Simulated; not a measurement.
# Capacitances from the charging energies

Inverse problem. A double dot with total capacitances C1, C2 and mutual capacitance Cm has EC1 = q^2 C2/(C1 C2 - Cm^2), EC2 = q^2 C1/(C1 C2 - Cm^2), ECm = q^2 Cm/(C1 C2 - Cm^2). Find C1, C2 and Cm.

Constants: q = 1.602176634e-19 C. Results are converted to the units shown.

EC1, EC2 and ECm (meV): [2.4710601, 1.7762273, 0.68504636]

Answer. The capacitance matrix is q^2 times the inverse of the energy matrix.

C1 = 72.60 aF
C2 = 101.0 aF
Cm = 28.00 aF

A small program, about 0.01 s, one thread, Intel Xeon 2.30GHz (shared host): `OMP_NUM_THREADS=1 python calculate.py 2470001 2470002 out.jsonl`
